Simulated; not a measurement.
# From ionised-impurity rate back to carrier energy E

Model: scattering rates of a carrier in a spherical band by Fermi's golden rule. Computed by a small Python program. Command: `OMP_NUM_THREADS=1 python calculate.py 3029370 3029371 out.jsonl scatter inv`. One thread of a shared host (Intel(R) Xeon(R) Processor @ 2.30GHz), about 0.02 s of CPU time with the checks.

For isotropic or elastic processes the rate listed is the momentum relaxation rate; for polar optical scattering the out-scattering rate W and the momentum rate W (1 - (k'/k) <cos>) differ. Transfer to upper valleys is left out, so total rates above their minima (about 0.3 eV in GaAs) are too low.

Inputs (values chosen for the exercise, modelled on InP): effective mass m = 0.0773 m_0; non-parabolicity alpha = 0.82 1/eV; static permittivity eps_s = 12.5; optical phonon energy hbar w = 43.1 meV; ionised impurity density N_I = 5.8e+16 1/cm^3; temperature T = 100 K.

Crystal: polar. Band: Kane. Impurity formula: Brooks-Herring. Further scattering: alloy.

Constants: k_B = 8.617333262e-05 eV/K; eps_0 = 8.8541878128e-12 F/m; k_B = 1.380649e-23 J/K; e = 1.602176634e-19 C; m_0 = 9.1093837015e-31 kg; hbar = 1.054571817e-34 J s.

Method:
- Phonon occupation N_q = 1/(exp(hbar w/(k_B T)) - 1).
- Debye screening by free carriers of density N_I: L_s = sqrt(eps_s eps_0 k_B T/(e^2 N_I)).
- Kane band: hbar^2 k^2/(2 m) = E (1 + alpha E), speed v = hbar k/(m (1 + 2 alpha E)), states per spin, volume and energy g(E) = m k (1 + 2 alpha E)/(2 pi^2 hbar^2); overlap factors are set to 1. Masses are multiplied by m_0 and all formulas are in SI units.
- Singly charged impurities, momentum relaxation: 1/tau = N_I e^4 m (1 + 2 alpha E) Phi/(8 pi (eps_s eps_0)^2 hbar^3 k^3), with alpha = 0 for a parabolic band.
- Brooks-Herring: Phi = ln(1 + b) - b/(1 + b), b = 4 k^2 L_s^2.

Question. A run gave the result below. Find the carrier energy E, known to lie between 6.8 and 15 meV.

ionised-impurity rate = 3.642246e+12 1/s

Answer.

Each step takes the trial c = (a f_b - b f_a)/(f_b - f_a), f being the result less the target and a, b, c the logarithms of the listed values; c replaces end b, the old b replaces a if the sign of f changed, and otherwise f_a is halved.

Scan of the range:
```
carrier energy E (meV)  ionised-impurity rate (1/s)
6.80                                    4.84635e+12
7.76                                    4.34781e+12
8.85                                    3.88573e+12
10.10                                   3.45660e+12
11.50                                   3.06968e+12
13.10                                   2.71549e+12
15.00                                   2.38229e+12
```

False position (Illinois rule, in the logarithm of the input) inside the bracket:
```
step    end a    end b    trial  ionised-impurity rate (1/s)
1     8.85000  10.1000  9.53892                  3.63786e+12
2     8.85000   9.5389  9.51412                  3.64628e+12
3     9.53892   9.5141  9.52600                  3.64224e+12
4     9.51412   9.5260  9.52600                  3.64225e+12
```

Ionised-impurity rate falls at every point of a 13-point scan of the range (every second point is shown), so one value fits; it is bracketed by 8.85 and 10.1. Answer: carrier energy E = 9.526 meV.

Caution: the doping exceeds half the effective density of states of one valley, so Debye screening (where used) and free final states are rough assumptions.
